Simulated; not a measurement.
# From oxygen precipitated back to precipitate density N

Model: diffusion-limited precipitation (Ham) of oxygen in silicon, with curvature and internal gettering. Computed by a small Python program. Command: `OMP_NUM_THREADS=1 python calculate.py 3014971 3014972 out.jsonl oxyprecip inv`. One thread of a shared host (Intel(R) Xeon(R) Processor @ 2.30GHz), about 0.05 s of CPU time with the checks.

N equal spheres grow from a supersaturated solution; each draws the steady flux of an isolated sphere, and the matrix concentration C falls as they grow.

Inputs (values chosen for the exercise, modelled on interstitial oxygen and iron in Czochralski silicon): oxygen concentration C0 = 9e+17 1/cm^3; solubility prefactor = 1e+23 1/cm^3; solubility energy = 1.52 eV; diffusion prefactor = 0.15 cm^2/s; diffusion energy = 2.55 eV; oxygen density in the precipitate C_p = 4.6e+22 1/cm^3; interface energy gamma = 0.29 J/m^2; starting radius r0 = 1.2 nm; temperature T = 1000 C; time t = 17 h.

Constants: k_B = 8.617333262e-05 eV/K; k_B = 1.380649e-23 J/K.

Method:
- C* and D are prefactor x exp(-energy/(k_B T)); S = C0/C*; capillary length l = 2 gamma/(C_p k_B T); critical radius r_c = l/ln S (strain ignored).
- Temperatures in kelvin are T(C) + 273.15.
- dr/dt = D (C - C* exp(l/r))/(C_p r), C = C0 - (4 pi/3) N C_p (r^3 - r0^3), integrated adaptively (tolerance 1e-10); oxygen precipitated = C0 - C, its share of the excess = (C0 - C)/(C0 - C*).

Task: A run gave the result below. Find the precipitate density N, known to lie between 5.5e+10 and 1.2e+11 1/cm^3.

oxygen precipitated = 7.308415e+17 1/cm^3

Result:

Each step takes the trial c = (a f_b - b f_a)/(f_b - f_a), f being the result less the target and a, b, c the logarithms of the listed values; c replaces end b, the old b replaces a if the sign of f changed, and otherwise f_a is halved.

Scan of the range:
```
precipitate density N (1/cm^3)  oxygen precipitated (1/cm^3)
5.50e+10                                         6.22670e+17
6.26e+10                                         6.52194e+17
7.13e+10                                         6.79340e+17
8.12e+10                                         7.03599e+17
9.25e+10                                         7.24831e+17
1.05e+11                                         7.42454e+17
1.20e+11                                         7.57839e+17
```

False position (Illinois rule, in the logarithm of the input) inside the bracket:
```
step        end a        end b        trial  oxygen precipitated (1/cm^3)
1     9.25000e+10  1.05000e+11  9.65867e+10                   7.31178e+17
2     9.25000e+10  9.65867e+10  9.61677e+10                   7.30555e+17
3     9.65867e+10  9.61677e+10  9.63603e+10                   7.30842e+17
4     9.61677e+10  9.63603e+10  9.63600e+10                   7.30842e+17
```

Oxygen precipitated rises at every point of a 13-point scan of the range (every second point is shown), so one value fits; it is bracketed by 9.25e10 and 1.05e11. Answer: precipitate density N = 9.636e10 1/cm^3.
